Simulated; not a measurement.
Inside a calculation. Model: interface traps by the conductance method, a continuum of levels.

Numbers from a small program (`OMP_NUM_THREADS=1 python calculate.py 2030015 2030016 out.jsonl`; about 0.01 s on one thread of a shared Intel Xeon 2.30GHz). Printed values are rounded.

MOS capacitor on an n-type substrate; psi is the band bending, negative in depletion; only majority carriers are counted. The traps exchange electrons with the conduction band; their admittance lies in parallel with Cd, and that pair in series with Cox and Rs. w = 2 pi f.

Inputs (values chosen for the exercise); band and dielectric values close to those of In0.53Ga0.47As:

| symbol | value | unit | meaning |
|---|---|---|---|
| T | 300 | K | temperature |
| eps_r | 13.8 |  | relative permittivity |
| Nd | 2.1e16 | cm^-3 | donor density |
| EOT | 5.6 | nm | equivalent oxide thickness |
| ps | -0.267 | V | band bending psi |
| sn | 1.6e-15 | cm^2 | capture cross-section for electrons |
| vth | 5.7e7 | cm/s | thermal velocity |
| Dit | 2.5e12 | cm^-2 eV^-1 | interface trap density |
| Rs | 0.02 | ohm cm^2 | series resistance times area |
| f | 6000 | Hz | signal frequency |

Constants: q = 1.602176634e-19 C, kB = 1.380649e-23 J/K, Vt = kB T/q, eps0 = 8.8541878128e-14 F/cm where lengths are in cm. Results are converted to the units shown.

Range of the model: In a narrow-gap semiconductor minority carriers respond as well once the bending nears the inversion point; they are left out.

## Capacitances and time constant

Cox = 3.9 eps0/EOT, LD = sqrt(eps0 eps_r Vt/(q Nd)), u = psi/Vt, Cd = (eps0 eps_r/(sqrt(2) LD)) |exp(u) - 1|/sqrt(exp(u) - u - 1); ns = Nd exp(u); tau = 1/(sn vth ns), Cit = q Dit (Dit per eV).

Cox = 616.631 nF/cm^2
Cd = 92.3224 nF/cm^2
ns = 6.86779e11 cm^-3
tau = 1.59657e-5 s
Cit = 400.544 nF/cm^2

## Parallel conductance and capacitance

With x = w tau: Gp/w = Cit ln(1 + x^2)/(2 x), Cp = Cd + Cit arctan(x)/x.

x = 0.601893
Gp/w = 102.868 nF/cm^2
Cp = 452.883 nF/cm^2

The peak of Gp/w lies at x = 1.98 with the height 0.402 Cit; this frequency gives 0.257 Cit.

## What the bridge reads

Z = Rs + 1/(i w Cox) + 1/(Gp + i w Cp); the bridge reads 1/Z = Gm + i w Cm.

Cm = 264.356 nF/cm^2
Gm/w = 33.9330 nF/cm^2

## Extraction from the readings

Ignoring Rs: Gp/w = w Cox^2 Gm/[Gm^2 + w^2 (Cox - Cm)^2].

extracted Gp/w = 103.014 nF/cm^2

The uncorrected series resistance makes this 0.14 % above the true Gp/w.
